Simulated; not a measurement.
Silicon, its oxide and volatile SiO: active and passive oxidation, oxide removal in vacuum and hydrogen: one step, computed by a small program.

Ideal gases, pure solids, standard pressure 1e5 Pa; N_Si = 49.9 atoms/nm^3, N_ox = 22.1 SiO2/nm^3, masses SiO 44.085 u and O2 31.998 u.

Task: Removing the oxide in this ambient. At the Si/SiO2 contact p_eq(SiO) = 1e5 Pa x exp[-(dH - T dS)/(2 R T)]. The net loss of SiO is the evaporation flux alpha p_eq/sqrt(2 pi M k_B T) in series with diffusion, D(SiO) p_eq/(delta k_B T) with D(SiO) = ratio x D0 (T/273)^1.75 (1e5/p), less the oxidant supply, p_ox/p_c times that diffusion flux; time = 2 N_ox d/flux; none if the net flux is not positive (shown as 0).

Inputs (values chosen for the exercise, modelled on the Si-O-H system):

| quantity | value | unit |
|---|---|---|
| temperature T | 1490 | K |
| total pressure p | 100000 | Pa |
| gas diffusivity of the oxidant at 273 K and 1e5 Pa | 0.17 | cm^2/s |
| diffusivity ratio D(SiO)/D(oxidant) | 0.66 | - |
| boundary layer delta | 0.2 | cm |
| oxide thickness d | 1.6 | nm |

Ambient: O2 in an inert gas.

p_eq(SiO) = 28.28912 Pa

evaporation flux = 1192.363 1/(nm^2 s)

p_ox/p_c = 3.106452e-04

Constants: k_B = 1.380649e-23 J/K.

Give: net flux of SiO; bake time.

Result:

net flux of SiO = 133.5 1/(nm^2 s)

bake time = 0.5299 s

Caution: real oxides go by voids that nucleate and spread, which takes longer than uniform thinning.

The run behind this needed 0.01 s (wall time) on one thread of Intel Xeon at 2.3 GHz. The host was shared, so the time is rough.
